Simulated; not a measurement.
Changing the time t: diffusion-limited precipitation (Ham) of oxygen in silicon, with curvature and internal gettering. Computed by a small Python program. Command: `OMP_NUM_THREADS=1 python calculate.py 3024740 3024741 out.jsonl oxyprecip sweep`. One thread of a shared host (Intel(R) Xeon(R) Processor @ 2.30GHz), about 0.04 s of CPU time with the checks.

N equal spheres grow from a supersaturated solution; each draws the steady flux of an isolated sphere, and the matrix concentration C falls as they grow.

Inputs (values chosen for the exercise, modelled on interstitial oxygen and iron in Czochralski silicon):
```
quantity                                 value    unit
oxygen concentration C0                7.4e+17  1/cm^3
solubility prefactor                   7.3e+22  1/cm^3
solubility energy                         1.51      eV
diffusion prefactor                       0.14  cm^2/s
diffusion energy                          2.52      eV
oxygen density in the precipitate C_p  4.6e+22  1/cm^3
interface energy gamma                    0.36   J/m^2
precipitate density N                  1.9e+11  1/cm^3
starting radius r0                         1.7      nm
temperature T                             1150       C
```

Constants: k_B = 8.617333262e-05 eV/K; k_B = 1.380649e-23 J/K.

Method:
- C* and D are prefactor x exp(-energy/(k_B T)); S = C0/C*; capillary length l = 2 gamma/(C_p k_B T); critical radius r_c = l/ln S (strain ignored).
- Temperatures in kelvin are T(C) + 273.15.
- dr/dt = D (C - C* exp(l/r))/(C_p r), C = C0 - (4 pi/3) N C_p (r^3 - r0^3), integrated adaptively (tolerance 1e-10); oxygen precipitated = C0 - C, its share of the excess = (C0 - C)/(C0 - C*).

One run for each value:
```
time t (h)  radius r (nm)  oxygen precipitated (1/cm^3)  share of the excess precipitated
0.1                  9.66                     3.281e+16                            0.0797
0.3                 15.86                     1.458e+17                            0.3539
1                   21.50                     3.636e+17                            0.8828
3                   22.19                     3.999e+17                            0.9707
10                  22.19                     3.999e+17                            0.9709
30                  22.19                     3.999e+17                            0.9709
100                 22.19                     3.999e+17                            0.9709
300                 22.19                     3.999e+17                            0.9709
1000                22.19                     3.999e+17                            0.9709
```

Over the rows, radius r (nm) rises from 9.66 to 22.2, flat over part of the range; oxygen precipitated (1/cm^3) rises from 3.28e16 to 4.00e17, flat over part of the range; share of the excess precipitated rises from 0.0797 to 0.971, flat over part of the range. At the high end the exponent of radius r is 0.00, close to 0: the supply is exhausted. At the high end the exponent of oxygen precipitated is 0.00, close to 0: the supply is exhausted.
